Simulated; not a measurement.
Interdiffusion of a quantum well during annealing: blurred potential and shift of the confined levels: one step, computed by a small program. Command: `OMP_NUM_THREADS=1 python calculate.py 3027537 3027538 out.jsonl qwi walk`. One thread of a shared host (Intel(R) Xeon(R) Processor @ 2.30GHz), about 0.07 s of CPU time with the checks.

A square well of width w is blurred by Fick diffusion with a constant coefficient; band offsets are linear in composition, masses are uniform, and strain and excitons are ignored.

Problem. Diffusion length. D = D0 exp(-E/(k_B T)); L = sqrt(D t); share of well material at the centre erf(w/(4L)); 1 nm = 1e-7 cm. Temperatures in kelvin are T(C) + 273.15.

Inputs (values chosen for the exercise, modelled on InGaAs in GaAs): well width w = 11 nm; prefactor D0 = 0.022 cm^2/s; activation energy E = 3.31 eV; anneal temperature T = 880 C; anneal time t = 210 s.

Constants: k_B = 8.617333262e-05 eV/K.

Give: diffusivity D; diffusion length L; ratio L/w; share at the centre.

Solution.

diffusivity D = 7.521e-17 cm^2/s

diffusion length L = 1.257 nm

ratio L/w = 0.1142

share at the centre = 0.9980
